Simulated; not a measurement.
Comparisons within one model: virtual-crystal alloy A(1-x)B(x) in sp3s* tight binding. A value that a table varies takes the place of the one given here.

sp3s* tight binding, nearest neighbours only: anion (a) at 0, cation (c) at a/4 (1,1,1), orbitals s, px, py, pz, s* on each; k in units of 2 pi/a. With phases e_j = exp(i (pi/2) k.n_j) for n = (1,1,1), (1,-1,-1), (-1,1,-1), (-1,-1,1): g0 = (e1+e2+e3+e4)/4, g1 = (e1+e2-e3-e4)/4, g2 = (e1-e2+e3-e4)/4, g3 = (e1-e2-e3+e4)/4. The diagonal holds the levels Esa, Epa, Exa (s*) and Esc, Epc, Exc. Anion-cation block: <sa|sc> = Vss g0; <sa|xc> = Vsapc g1; <xa|sc> = -Vscpa g1; <xa|xc> = Vxx g0; <xa|yc> = <ya|xc> = Vxy g3, <xa|zc> = <za|xc> = Vxy g2, <ya|zc> = <za|yc> = Vxy g1; <s*a|xc> = Vxapc g1; <xa|s*c> = -Vpaxc g1; y and z take g2 and g3 in place of g1; s-s* and s*-s* vanish.

Virtual crystal: a(x) = (1 - x) aA + x aB (Vegard); the six levels are averaged linearly; the seven couplings follow Harrison's rule, V(x) a(x)^2 = (1 - x) V_A aA^2 + x V_B aB^2. No spin-orbit coupling and no disorder. Gaps are measured from the top of the valence band at Gamma; the Delta value is the minimum on (kx,0,0) for kx from 0.5 to 1.

Inputs chosen for the exercise (A near a published set for GaP, B for InP; such sets place X and L only to about 0.5 eV; the results hold for these values, not for the real material):
- aA = 5.448 angstrom (lattice constant of A)
- aB = 5.87 angstrom (of B)
- pA = (-8.092, 1.121, -2.191, 4.1, 8.506, 7.197, -7.488, 2.151, 5.124, 4.286, 6.332, 4.665, 5.089) eV (order Esa, Epa, Esc, Epc, Exa, Exc, Vss, Vxx, Vxy, Vsapc, Vscpa, Vxapc, Vpaxc)
- pB = (-8.552, 0.873, -1.483, 4.042, 8.276, 7.059, -5.355, 1.884, 4.248, 2.224, 5.588, 3.457, 4.469) eV (the same for B)
- x = 0.61 (fraction of B)

## Gaps across the alloy

Bowing b from E(x) = (1 - x) E(0) + x E(1) - b x (1 - x), taken at x = 0.5.

Gaps (eV):
```
x      a (angstrom)   Gamma   Delta       L
0.000        5.4480  2.9127  2.3410  2.4148
0.125        5.5008  2.6749  2.3304  2.3135
0.250        5.5535  2.4517  2.3271  2.2226
0.375        5.6063  2.2428  2.3311  2.1420
0.500        5.6590  2.0478  2.3419  2.0717
0.625        5.7118  1.8666  2.3594  2.0113
0.750        5.7645  1.6989  2.3830  1.9607
0.875        5.8172  1.5445  2.4124  1.9194
1.000        5.8700  1.4030  2.4472  1.8872
```

bowing (eV): Gamma 0.440, Delta 0.209, L 0.317

What can be read from the table?

The lowest valley changes from the Delta line to L near x = 0.10 and from L to Gamma near x = 0.48 (linear estimate between rows). The bowing is +0.440 (Gamma), +0.209 (Delta) and +0.317 eV (L); a positive value means that the gap sags below the straight line. The virtual crystal leaves out the part of the bowing that comes from disorder and bond relaxation, and this model places the Delta and L valleys only roughly, so crossings, or their absence, can differ from those of the real alloy.

## Two ways to average the couplings

The gaps with the 1/a^2 rule and with a plain linear average of all thirteen parameters.

Gaps (eV):
```
x      Gamma   Delta       L  Gamma, linear  Delta, linear  L, linear
0.10  2.7213  2.3319  2.3329         2.7480         2.3337     2.3455
0.25  2.4517  2.3271  2.2226         2.5059         2.3295     2.2473
0.50  2.0478  2.3419  2.0717         2.1165         2.3418     2.1010
0.75  1.6989  2.3830  1.9607         1.7477         2.3804     1.9798
0.90  1.5151  2.4190  1.9122         1.5377         2.4170     1.9206
```

What can be read from the table?

At x = 0.5 the two rules differ by -68.6 (Gamma), +0.1 (Delta) and -29.4 meV (L), with lattice constants 7.75 % apart: in terms of bowing, b = 4 times the sag at x = 0.5, the rule adds +0.275, -0.001 and +0.117 eV. The ends x = 0 and 1 are the same under both rules.

## Composition and lattice constants

Gaps of the alloy. Each row changes one parameter from the base and keeps the others.

Results:
```
case                 gap Gamma (eV)  gap Delta (eV)  gap L (eV)  kx of the Delta minimum
base                         1.8877          2.3569      2.0180                    1.000
x = 0.56                     1.9592          2.3495      2.0415                    1.000
aA = 5.339 angstrom          1.8739          2.3571      2.0123                    1.000
aB = 5.987 angstrom          1.8742          2.3571      2.0124                    1.000
```

What can be read from the table?

The largest shifts from the base row, up to three for each result and ties (the steps differ in size, so this ranks the rows, not the parameters). gap Gamma (eV): x +0.0715, aA -0.0138, aB -0.0135. gap Delta (eV): x -0.0074, aA +0.0001, aB +0.0001. gap L (eV): x +0.0234, aA -0.0057, aB -0.0056. kx of the Delta minimum: unchanged at the printed digits by x, aA and aB. The lattice constants enter only through the weights of the couplings.

A small program: `OMP_NUM_THREADS=1 python calculate.py 1451374 1451375 out.jsonl`; about 0.07 s, one thread, shared Intel(R) Xeon(R) Processor @ 2.30GHz.
